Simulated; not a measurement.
Sublimation growth of silicon carbide: vapour species, transport through an inert gas, growth rate and heat balance. Changing the gap L. Computed by a small Python program. Command: `OMP_NUM_THREADS=1 python calculate.py 3120681 3120682 out.jsonl pvt sweep`. One thread of a shared host (Intel(R) Xeon(R) Processor @ 2.30GHz), about 0.01 s of CPU time with the checks.

One-dimensional transport from source to seed; both surfaces are in equilibrium with SiC and carbon. Silicon is in excess in the vapour, so the carbon flux sets the growth. Molar volume of SiC 12.47 cm^3/mol; masses 28.09, 68.18 and 52.11 g/mol for Si, Si2C and SiC2.

Inputs (values chosen for the exercise, of the order of those over SiC in contact with graphite):

| quantity | value | unit |
|---|---|---|
| A(Si) | 12.8 | - |
| B(Si) | 27520 | K |
| A(Si2C) | 14.92 | - |
| B(Si2C) | 34160 | K |
| A(SiC2) | 15.06 | - |
| B(SiC2) | 34030 | K |
| seed temperature T | 2390 | K |
| source less seed temperature | 44 | K |
| inert gas pressure p | 8900 | Pa |
| diffusivity at 273 K and 1e5 Pa | 0.15 | cm^2/s |
| temperature exponent of D | 1.77 | - |
| sticking coefficient alpha | 0.62 | - |
| boule length | 4 | cm |

Constants: k_B = 1.380649e-23 J/K; u = 1.6605390666e-27 kg; N_A = 6.02214076e+23 1/mol.

Method:
- log10(p_i/Pa) = A_i - B_i/T.
- D = D0 (T_m/273)^n (1e5/p) at the mean temperature T_m. Flux of species i: J_i = (p_source - p_seed)/(R_d + R_i), R_d = k_B T_m L/D, R_i = 2 sqrt(2 pi m_i k_B T_m)/alpha for the two surfaces. Growth rate = (J_Si2C + 2 J_SiC2) V_m/N_A.
- Excess silicon = (J_Si + 2 J_Si2C + J_SiC2)/(J_Si2C + 2 J_SiC2) - 1.

One run for each value:

| gap L (cm) | growth rate (mm/h) | R_d/R_i for SiC2 |
|---|---|---|
| 0.05 | 0.4162 | 4.8 |
| 0.11 | 0.2094 | 10.6 |
| 0.23 | 0.1050 | 22.1 |
| 0.48 | 0.0515 | 46.2 |
| 1.00 | 0.0250 | 96.3 |
| 2.20 | 0.0114 | 211.8 |
| 4.70 | 0.0054 | 452.4 |
| 10.00 | 0.0025 | 962.5 |

Over the rows, growth rate (mm/h) falls from 0.416 to 0.00253 (exponent d ln y / d ln x -0.87 between the first rows and -1.00 between the last); R_d/R_i for SiC2 rises from 4.81 to 963 (exponent d ln y / d ln x about 1.0 throughout). At the high end the exponent of growth rate is -1.00, close to -1: diffusion through the gas.
